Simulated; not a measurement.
# From rate with self-heating back to boule length

Model: sublimation growth of silicon carbide: vapour species, transport through an inert gas, growth rate and heat balance. Computed by a small Python program. Command: `OMP_NUM_THREADS=1 python calculate.py 3120753 3120754 out.jsonl pvt inv`. One thread of a shared host (Intel(R) Xeon(R) Processor @ 2.30GHz), about 0.01 s of CPU time with the checks.

One-dimensional transport from source to seed; both surfaces are in equilibrium with SiC and carbon. Silicon is in excess in the vapour, so the carbon flux sets the growth. Molar volume of SiC 12.47 cm^3/mol; masses 28.09, 68.18 and 52.11 g/mol for Si, Si2C and SiC2.

Inputs (values chosen for the exercise, of the order of those over SiC in contact with graphite):
```
quantity                             value      unit
A(Si)                                12.81         -
B(Si)                                27480         K
A(Si2C)                              14.88         -
B(Si2C)                              34220         K
A(SiC2)                              15.07         -
B(SiC2)                              34010         K
seed temperature T                    2420         K
source less seed temperature            32         K
gap L                                  4.2        cm
inert gas pressure p                   600        Pa
diffusivity at 273 K and 1e5 Pa       0.12    cm^2/s
temperature exponent of D             1.78         -
sticking coefficient alpha            0.62         -
thermal conductivity of the crystal   0.28  W/(cm K)
heat released per mole of SiC          599    kJ/mol
```

Constants: k_B = 1.380649e-23 J/K; u = 1.6605390666e-27 kg; N_A = 6.02214076e+23 1/mol.

Method:
- log10(p_i/Pa) = A_i - B_i/T.
- D = D0 (T_m/273)^n (1e5/p) at the mean temperature T_m. Flux of species i: J_i = (p_source - p_seed)/(R_d + R_i), R_d = k_B T_m L/D, R_i = 2 sqrt(2 pi m_i k_B T_m)/alpha for the two surfaces. Growth rate = (J_Si2C + 2 J_SiC2) V_m/N_A.
- Excess silicon = (J_Si + 2 J_Si2C + J_SiC2)/(J_Si2C + 2 J_SiC2) - 1.
- The heat of growth q = rate x heat/V_m must flow back through the boule and raises its face by q h/k. With the back of the boule held at T, the face sits at T + x where x = q(T + x, dT - x) h/k; other heat flows are left out.

Question. A run gave the result below. Find the boule length, known to lie between 1.7 and 3.9 cm.

rate with self-heating = 0.06821742 mm/h

Answer.

Each step takes the trial c = (a f_b - b f_a)/(f_b - f_a), f being the result less the target and a, b, c the logarithms of the listed values; c replaces end b, the old b replaces a if the sign of f changed, and otherwise f_a is halved.

Scan of the range:
```
boule length (cm)  rate with self-heating (mm/h)
1.70                                   0.0685859
1.95                                   0.0684434
2.24                                   0.0682786
2.57                                   0.0680919
2.96                                   0.0678722
3.40                                   0.0676256
3.90                                   0.0673471
```

False position (Illinois rule, in the logarithm of the input) inside the bracket:
```
step    end a    end b    trial  rate with self-heating (mm/h)
1     2.24000  2.57000  2.34319                      0.0682201
2     2.57000  2.34319  2.34779                      0.0682175
3     2.57000  2.34779  2.34818                      0.0682173
4     2.34779  2.34818  2.34799                      0.0682174
```

Rate with self-heating falls at every point of a 13-point scan of the range (every second point is shown), so one value fits; it is bracketed by 2.24 and 2.57. Answer: boule length = 2.348 cm.
